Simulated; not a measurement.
Gas equilibrium in the Si-H-Cl system over solid silicon: deposition, etching and selectivity: one step, computed by a small program.

Ideal gas over pure silicon; species H2, HCl, SiCl4, SiHCl3, SiH2Cl2, SiCl2; Cl2 and SiH4 are negligible. Pressures in bar.

Problem. Deposition or etching. (Si/Cl) in equilibrium = sum of silicon species/(sum c p). Yield = 1 - (Si/Cl)eq/(Si/Cl)feed: positive for deposition, negative for etching. The feed is at the boundary when y_s/(Cl per H2) equals the equilibrium ratio.

Inputs (values chosen for the exercise, modelled on the Si-H-Cl system): temperature T = 1020 K.

Silicon source: SiHCl3.

partial pressures (bar): H2 0.02914511, HCl 4.886048e-04, SiCl4 1.933842e-04, SiHCl3 1.428726e-04, SiH2Cl2 1.111447e-05, SiCl2 1.891086e-05

Si/Cl in the feed = 0.3333333

Give: Si/Cl in equilibrium; equilibrium yield; share of chlorine as HCl.

Solution.

Si/Cl in equilibrium = 0.2092

equilibrium yield = 0.3724

share of chlorine as HCl = 0.2791

Up to 37 % of the silicon fed can deposit. Caution: at this temperature surface kinetics limit the rate, and the equilibrium yield only bounds the size of the real one.

Timing: the run behind this took 0.38 s of wall time on one thread of Intel Xeon at 2.3 GHz. The host was shared with other jobs, which can slow a run.
